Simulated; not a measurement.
From results back to parameters: special k points of the fcc lattice. Three cases, with inputs chosen for the exercise.

Problem. E(k) = -sqrt(D^2 + (e0 - t A_1(k))^2) with A_1 = 12 at Gamma and A_1 = 0 at b1/2; t > 0 and D > 0 are hidden.

Case 1.

Values chosen (out of a larger set: the lattice of Si, GaAs, Cu and Al; not measured data): e0 = 2.48 eV (offset).

E at Gamma = -3.919439 eV
E at b1/2 = -3.785499 eV

Case 2.

Values chosen (out of a larger set: the lattice of Si, GaAs, Cu and Al; not measured data): e0 = 1.16 eV (offset).

E at Gamma = -3.337439 eV
E at b1/2 = -2.856169 eV

Case 3.

Values chosen (out of a larger set: the lattice of Si, GaAs, Cu and Al; not measured data): e0 = 0.9 eV (offset).

E at Gamma = -2.682238 eV
E at b1/2 = -2.469818 eV

Find: t; D.

Solution. The difference of the squares is 144 t^2 - 24 e0 t; it is positive, so the quadratic has one positive root t; D^2 follows from either energy.

Case 1.

t = 0.430 eV
D = 2.860 eV

Case 2.

t = 0.270 eV
D = 2.610 eV

Case 3.

t = 0.190 eV
D = 2.300 eV

Computed by a small program, one run a case: `OMP_NUM_THREADS=1 python calculate.py N N+1 out.jsonl` with N = 1651766, 1651792, 1651937; one thread of a shared Intel(R) Xeon(R) Processor @ 2.30GHz, about 0.1 s a run at most.
